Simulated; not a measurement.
Scattering rates of a carrier in a spherical band by Fermi's golden rule. Inputs raised by 2 %, one at a time. Computed by a small Python program. Command: `OMP_NUM_THREADS=1 python calculate.py 3006379 3006380 out.jsonl scatter sens`. One thread of a shared host (Intel(R) Xeon(R) Processor @ 2.30GHz), about 0.01 s of CPU time with the checks.

For isotropic or elastic processes the rate listed is the momentum relaxation rate; for polar optical scattering the out-scattering rate W and the momentum rate W (1 - (k'/k) <cos>) differ. Transfer to upper valleys is left out, so total rates above their minima (about 0.3 eV in GaAs) are too low.

Inputs (values chosen for the exercise, modelled on InP):
```
quantity                               value    unit
effective mass m                      0.0779     m_0
non-parabolicity alpha                  0.86    1/eV
static permittivity eps_s               12.5       -
high-frequency permittivity eps_inf      9.6       -
density rho                             4810  kg/m^3
sound velocity v_l                      5000     m/s
acoustic deformation potential D_A       6.3      eV
optical phonon energy hbar w            42.6     meV
piezoelectric coupling K               0.013       -
ionised impurity density N_I         1.5e+18  1/cm^3
temperature T                            400       K
carrier energy E                          32     meV
neutral impurity density N_n           7e+15  1/cm^3
```

Crystal: polar. Band: Kane. Impurity formula: Conwell-Weisskopf. Further scattering: neutral impurities.

Constants: k_B = 1.380649e-23 J/K; e = 1.602176634e-19 C; hbar = 1.054571817e-34 J s; m_0 = 9.1093837015e-31 kg; eps_0 = 8.8541878128e-12 F/m; k_B = 8.617333262e-05 eV/K; hbar = 6.582119569e-16 eV s.

Method:
- Kane band: hbar^2 k^2/(2 m) = E (1 + alpha E), speed v = hbar k/(m (1 + 2 alpha E)), states per spin, volume and energy g(E) = m k (1 + 2 alpha E)/(2 pi^2 hbar^2); overlap factors are set to 1. Masses are multiplied by m_0 and all formulas are in SI units.
- Acoustic deformation potential (elastic, equipartition, absorption and emission together): 1/tau = 2 pi k_B T D_A^2 g(E)/(hbar rho v_l^2).
- Singly charged impurities, momentum relaxation: 1/tau = N_I e^4 m (1 + 2 alpha E) Phi/(8 pi (eps_s eps_0)^2 hbar^3 k^3), with alpha = 0 for a parabolic band.
- Conwell-Weisskopf: Phi = ln(1 + y^2), y = 4 pi eps_s eps_0 E N_I^(-1/3)/e^2 (largest impact parameter N_I^(-1/3)/2).
- Phonon occupation N_q = 1/(exp(hbar w/(k_B T)) - 1).
- Polar optical, unscreened: W = e^2 w (1/eps_inf - 1/eps_s) m (1 + 2 alpha E') ln|(k + k')/(k - k')| / (4 pi eps_0 hbar^2 k), times N_q for absorption (E' = E + hbar w) and N_q + 1 for emission (E' = E - hbar w > 0), with alpha = 0 for a parabolic band; mean cosine of the angle <cos> = (k^2 + k'^2)/(2 k k') - 1/ln|(k + k')/(k - k')|.
- Momentum rate of a polar process: W (1 - (k'/k) <cos>).
- Piezoelectric (elastic, unscreened, momentum relaxation): 1/tau = e^2 K^2 k_B T m (1 + 2 alpha E)/(2 pi eps_s eps_0 hbar^3 k), with alpha = 0 for a parabolic band.
- Neutral impurities (Erginsoy): 1/tau = 20 N_n a_B hbar/m, a_B = 4 pi eps_s eps_0 hbar^2/(m e^2).
- Rates add: 1/tau_m is the sum, and the mean free path is v tau_m.

Runs; columns: (1) input moved; (2) from; (3) to; (4) acoustic rate (1/s); (5) ionised-impurity rate (1/s); (6) momentum relaxation time tau_m (fs); (7) mean free path (nm):
```
(1)                                         (2)       (3)         (4)         (5)     (6)     (7)
base run                                      -         -  2.4652e+11  2.2690e+13  37.519  13.703
effective mass m (m_0)                   0.0779  0.079458  2.5395e+11  2.2467e+13  37.897  13.704
non-parabolicity alpha (1/eV)              0.86    0.8772  2.4684e+11  2.2696e+13  37.507  13.688
high-frequency permittivity eps_inf         9.6     9.792  2.4652e+11  2.2690e+13  37.752  13.788
acoustic deformation potential D_A (eV)     6.3     6.426  2.5648e+11  2.2690e+13  37.505  13.698
optical phonon energy hbar w (meV)         42.6    43.452  2.4652e+11  2.2690e+13  37.576  13.724
carrier energy E (meV)                       32     32.64  2.4930e+11  2.2419e+13  37.908  13.972
piezoelectric coupling K                  0.013   0.01326  2.4652e+11  2.2690e+13  37.519  13.703
```

Exponents ln(y'/y) / ln(x'/x):
```
input                                acoustic rate  ionised-impurity rate  momentum relaxation time tau_m  mean free path
effective mass m                             1.500                 -0.500                           0.505           0.005
non-parabolicity alpha                       0.066                  0.012                          -0.017          -0.056
high-frequency permittivity eps_inf          0.000                  0.000                           0.312           0.312
acoustic deformation potential D_A           2.000                  0.000                          -0.019          -0.019
optical phonon energy hbar w                 0.000                  0.000                           0.076           0.076
carrier energy E                             0.566                 -0.607                           0.520           0.980
piezoelectric coupling K                     0.000                  0.000                          -0.001          -0.001
```

Which inputs matter most for each result?

Among the inputs moved here: acoustic rate answers most in size to acoustic deformation potential D_A (exponent +2.000), next to effective mass m (+1.500); its exponent is below 0.0005 for high-frequency permittivity eps_inf, optical phonon energy hbar w, piezoelectric coupling K. Its exponent +1.500 in effective mass m: g(E) scales as m^(3/2). Its exponent +2.000 in acoustic deformation potential D_A: the rate goes as the square of the matrix element. Ionised-impurity rate answers most in size to carrier energy E (exponent -0.607), next to effective mass m (-0.500); its exponent is below 0.0005 for high-frequency permittivity eps_inf, acoustic deformation potential D_A, optical phonon energy hbar w, piezoelectric coupling K. Its exponent -0.500 in effective mass m: the Rutherford prefactor scales as m^(-1/2). Momentum relaxation time tau_m answers most in size to carrier energy E (exponent +0.520), next to effective mass m (+0.505). Mean free path answers most in size to carrier energy E (exponent +0.980), next to high-frequency permittivity eps_inf (+0.312).

Caution (all rows): hbar/tau is more than half the carrier energy, so the golden rule and a sharp energy lose their meaning. Caution (all rows): Erginsoy's formula holds for k a_B below about 0.5 and for dopants that stay neutral, which means low temperature; elsewhere it is only a rough constant rate.
